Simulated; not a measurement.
Interface traps by the conductance method, a continuum of levels: admittance against frequency.

MOS capacitor on an n-type substrate; psi is the band bending, negative in depletion; only majority carriers are counted. The traps exchange electrons with the conduction band; their admittance lies in parallel with Cd, and that pair in series with Cox and Rs. w = 2 pi f.

Cox = 3.9 eps0/EOT, LD = sqrt(eps0 eps_r Vt/(q Nd)), u = psi/Vt, Cd = (eps0 eps_r/(sqrt(2) LD)) |exp(u) - 1|/sqrt(exp(u) - u - 1); ns = Nd exp(u); tau = 1/(sn vth ns), Cit = q Dit (Dit per eV). With x = w tau: Gp/w = Cit ln(1 + x^2)/(2 x), Cp = Cd + Cit arctan(x)/x. Z = Rs + 1/(i w Cox) + 1/(Gp + i w Cp); the bridge reads 1/Z = Gm + i w Cm. Ignoring Rs: Gp/w = w Cox^2 Gm/[Gm^2 + w^2 (Cox - Cm)^2].

Parameters, values chosen for the exercise; band and dielectric values those of a made-up semiconductor:
```
symbol    value         unit                              meaning
T           200            K                          temperature
eps_r        12                             relative permittivity
Nd       5.3e16        cm^-3                        donor density
EOT         8.1           nm           equivalent oxide thickness
ps       -0.199            V                     band bending psi
sn      2.2e-17         cm^2  capture cross-section for electrons
vth       2.2e7         cm/s                     thermal velocity
Dit      1.1e12  cm^-2 eV^-1               interface trap density
Rs       0.0031     ohm cm^2         series resistance times area
```

Constants: q = 1.602176634e-19 C, kB = 1.380649e-23 J/K, Vt = kB T/q, eps0 = 8.8541878128e-14 F/cm where lengths are in cm. Results are converted to the units shown.

Admittance against frequency:

| f (Hz) | x | Gp/w (nF/cm^2) | Cp (nF/cm^2) | Cm (nF/cm^2) | Gm/w (nF/cm^2) | extracted Gp/w (nF/cm^2) |
|---|---|---|---|---|---|---|
| 1.4 | 0.03546 | 3.123 | 333.7 | 187.2 | 0.9826 | 3.123 |
| 2.9 | 0.07346 | 6.456 | 333.5 | 187.1 | 2.032 | 6.456 |
| 6.4 | 0.1621 | 14.10 | 332.3 | 186.8 | 4.452 | 14.10 |
| 14 | 0.3546 | 29.43 | 326.9 | 185.4 | 9.415 | 29.43 |
| 30 | 0.7599 | 52.86 | 308.2 | 180.2 | 17.71 | 52.86 |
| 65 | 1.646 | 70.18 | 267.3 | 166.9 | 26.25 | 70.18 |
| 140 | 3.546 | 64.81 | 221.9 | 148.7 | 27.75 | 64.81 |
| 310 | 7.852 | 46.43 | 189.9 | 133.1 | 22.10 | 46.43 |
| 660 | 16.72 | 29.71 | 173.5 | 124.0 | 14.97 | 29.71 |
| 1400 | 35.46 | 17.74 | 165.2 | 119.3 | 9.205 | 17.74 |
| 3100 | 78.52 | 9.793 | 161.0 | 117.0 | 5.159 | 9.795 |

Gp/w goes from 3.12 through a maximum of 70.2 (at f = 65 Hz among the rows listed) to 9.79 nF/cm^2; the exact peak is 70.9 nF/cm^2 at 78.2 Hz. Cp falls from 334 towards Cd = 158 nF/cm^2 as the traps cease to follow. Among the rows the measured Gm/w is largest at 140 Hz, above the peak of Gp/w, because Cox in series shortens the time constant.

A small program, about 0.01 s, one thread, Intel Xeon 2.30GHz (shared host): `OMP_NUM_THREADS=1 python calculate.py 2030099 2030100 out.jsonl`
